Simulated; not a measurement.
# Changing the temperature T

Model: scattering rates of a carrier in a spherical band by Fermi's golden rule. Computed by a small Python program. Command: `OMP_NUM_THREADS=1 python calculate.py 3011561 3011562 out.jsonl scatter sweep`. One thread of a shared host (Intel(R) Xeon(R) Processor @ 2.30GHz), about 0.01 s of CPU time with the checks.

For isotropic or elastic processes the rate listed is the momentum relaxation rate; for polar optical scattering the out-scattering rate W and the momentum rate W (1 - (k'/k) <cos>) differ. Transfer to upper valleys is left out, so total rates above their minima (about 0.3 eV in GaAs) are too low.

Inputs (values chosen for the exercise, modelled on AlN):
```
quantity                               value    unit
effective mass m                        0.33     m_0
non-parabolicity alpha                 0.093    1/eV
static permittivity eps_s                8.5       -
high-frequency permittivity eps_inf      4.6       -
density rho                             3260  kg/m^3
sound velocity v_l                     11200     m/s
acoustic deformation potential D_A        10      eV
optical phonon energy hbar w             109     meV
piezoelectric coupling K               0.092       -
ionised impurity density N_I         2.3e+15  1/cm^3
carrier energy E                         270     meV
neutral impurity density N_n           1e+17  1/cm^3
```

Crystal: polar. Band: Kane. Impurity formula: Brooks-Herring. Further scattering: neutral impurities.

Constants: k_B = 8.617333262e-05 eV/K; eps_0 = 8.8541878128e-12 F/m; k_B = 1.380649e-23 J/K; e = 1.602176634e-19 C; hbar = 1.054571817e-34 J s; m_0 = 9.1093837015e-31 kg; hbar = 6.582119569e-16 eV s.

Method:
- Phonon occupation N_q = 1/(exp(hbar w/(k_B T)) - 1).
- Debye screening by free carriers of density N_I: L_s = sqrt(eps_s eps_0 k_B T/(e^2 N_I)).
- Kane band: hbar^2 k^2/(2 m) = E (1 + alpha E), speed v = hbar k/(m (1 + 2 alpha E)), states per spin, volume and energy g(E) = m k (1 + 2 alpha E)/(2 pi^2 hbar^2); overlap factors are set to 1. Masses are multiplied by m_0 and all formulas are in SI units.
- Acoustic deformation potential (elastic, equipartition, absorption and emission together): 1/tau = 2 pi k_B T D_A^2 g(E)/(hbar rho v_l^2).
- Singly charged impurities, momentum relaxation: 1/tau = N_I e^4 m (1 + 2 alpha E) Phi/(8 pi (eps_s eps_0)^2 hbar^3 k^3), with alpha = 0 for a parabolic band.
- Brooks-Herring: Phi = ln(1 + b) - b/(1 + b), b = 4 k^2 L_s^2.
- Polar optical, unscreened: W = e^2 w (1/eps_inf - 1/eps_s) m (1 + 2 alpha E') ln|(k + k')/(k - k')| / (4 pi eps_0 hbar^2 k), times N_q for absorption (E' = E + hbar w) and N_q + 1 for emission (E' = E - hbar w > 0), with alpha = 0 for a parabolic band; mean cosine of the angle <cos> = (k^2 + k'^2)/(2 k k') - 1/ln|(k + k')/(k - k')|.
- Momentum rate of a polar process: W (1 - (k'/k) <cos>).
- Piezoelectric (elastic, unscreened, momentum relaxation): 1/tau = e^2 K^2 k_B T m (1 + 2 alpha E)/(2 pi eps_s eps_0 hbar^3 k), with alpha = 0 for a parabolic band.
- Neutral impurities (Erginsoy): 1/tau = 20 N_n a_B hbar/m, a_B = 4 pi eps_s eps_0 hbar^2/(m e^2).
- Rates add: 1/tau_m is the sum, and the mean free path is v tau_m.

One run for each value; columns: (1) temperature T (K); (2) acoustic rate (1/s); (3) ionised-impurity rate (1/s); (4) N_q; (5) momentum relaxation time tau_m (fs); (6) mean free path (nm):
```
(1)        (2)        (3)        (4)    (5)    (6)
60   6.899e+11  6.349e+09  6.989e-10  12.06  6.239
82   9.428e+11  6.590e+09  1.999e-07  12.02  6.219
110  1.265e+12  6.817e+09  1.014e-05  11.97  6.192
150  1.725e+12  7.056e+09  2.177e-04  11.90  6.153
200  2.300e+12  7.278e+09  1.795e-03  11.78  6.093
280  3.219e+12  7.538e+09  1.104e-02  11.48  5.938
380  4.369e+12  7.774e+09  3.717e-02  10.90  5.637
510  5.864e+12  8.001e+09  9.138e-02   9.96  5.151
700  8.049e+12  8.245e+09  1.964e-01   8.59  4.442
```

Over the rows, acoustic rate (1/s) rises from 6.90e11 to 8.05e12 (exponent d ln y / d ln x about 1.0 throughout); ionised-impurity rate (1/s) rises from 6.35e9 to 8.25e9 (exponent d ln y / d ln x 0.12 between the first rows and 0.095 between the last); N_q rises from 6.99e-10 to 0.196 (exponent d ln y / d ln x 18 between the first rows and 2.4 between the last). The exponent of acoustic rate stays at 1: equipartition makes the phonon number proportional to T. At fixed E the impurity rate depends on T only through the screening length.

Caution (rows 60.0, 82.0, 110, 150, 200, 280): the largest acoustic phonon energy 2 hbar v_l k is not small against k_B T, so equipartition is a rough assumption. Caution (all rows): Erginsoy's formula holds for k a_B below about 0.5 and for dopants that stay neutral, which means low temperature; elsewhere it is only a rough constant rate.

Extremes, crossings and ranges named in words are read from the listed rows.
